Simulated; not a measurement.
# Changing the temperature T

Model: gas equilibrium in the Si-H-Cl system over solid silicon: deposition, etching and selectivity. Computed by a small Python program. Command: `OMP_NUM_THREADS=1 python calculate.py 3030563 3030564 out.jsonl sicl sweep`. One thread of a shared host (Intel(R) Xeon(R) Processor @ 2.30GHz), about 0.3 s of CPU time with the checks.

Ideal gas over pure silicon; species H2, HCl, SiCl4, SiHCl3, SiH2Cl2, SiCl2; Cl2 and SiH4 are negligible. Pressures in bar.

Inputs (values chosen for the exercise, modelled on the Si-H-Cl system):

| quantity | value | unit |
|---|---|---|
| pressure p | 0.03 | bar |
| source per H2 in the feed y_s | 0.0039 | - |
| HCl per H2 in the feed y_h | 0.021 | - |
| start: log10 p(HCl)/bar | -3 | - |
| largest number of steps | 60 | - |

Silicon source: SiH2Cl2.

dH of formation from Si, H2, Cl2 (kJ/mol): HCl -94.61, SiCl4 -661.8, SiHCl3 -497.8, SiH2Cl2 -324.5, SiCl2 -171.1

dS of formation (J/(mol K)): HCl 6, SiCl4 -126, SiHCl3 -105, SiH2Cl2 -91.7, SiCl2 36.6

Constants: R = 8.314462618 J/(mol K).

Method:
- Per H2: Cl = 2 y_s + y_h, H = 2 + 2 y_s + y_h, Si = y_s. Cl/H is conserved; Si/Cl is not.
- K_i = exp[-(dH_i - T dS_i)/(R T)]. Eliminating Cl2 with HCl, a species SiH_a Cl_c has p = K_i K_HCl^(-c) p(HCl)^c p(H2)^((a - c)/2) =: Q_i p(HCl)^c p(H2)^((a - c)/2).
- Two unknowns: for a trial p(HCl), p(H2) follows from the sum of pressures = p; the residual is r = log10[(sum c p)/(2 p(H2) + sum a p)] - log10(Cl/H), the sums running over all species with c chlorine and a hydrogen atoms, HCl included.
- Newton steps in log10 p(HCl) with a backward difference of 1e-6; where no p(H2) fits (a dash) the trial is lowered by 0.5 and later steps stay below it, by halving; the larger root for p(H2) is taken; stop at |r| < 1e-10.
- (Si/Cl) in equilibrium = sum of silicon species/(sum c p). Yield = 1 - (Si/Cl)eq/(Si/Cl)feed: positive for deposition, negative for etching. The feed is at the boundary when y_s/(Cl per H2) equals the equilibrium ratio.

One run for each value:

| temperature T (K) | equilibrium yield | Si/Cl in equilibrium | share of chlorine as HCl |
|---|---|---|---|
| 950 | -0.56840 | 0.21239 | 0.24144 |
| 1030 | -0.19823 | 0.16226 | 0.44119 |
| 1110 | 0.18272 | 0.11067 | 0.66315 |
| 1190 | 0.39569 | 0.08183 | 0.80183 |
| 1280 | 0.43359 | 0.07670 | 0.84000 |
| 1360 | 0.40918 | 0.08001 | 0.83834 |
| 1440 | 0.37519 | 0.08461 | 0.83030 |
| 1520 | 0.34079 | 0.08927 | 0.82130 |
| 1600 | 0.30797 | 0.09371 | 0.81251 |

Describe the trends.

Over the rows, equilibrium yield goes from -0.568 through a maximum among these rows, 0.434 at 1280, to 0.308; Si/Cl in equilibrium goes from 0.212 through a minimum among these rows, 0.0767 at 1280, to 0.0937; share of chlorine as HCl goes from 0.241 through a maximum among these rows, 0.840 at 1280, to 0.813.

Caution (rows 950, 1030, 1110): at this temperature surface kinetics limit the rate, and the equilibrium yield only bounds the size of the real one.

Extremes, crossings and ranges named in words are read from the listed rows.
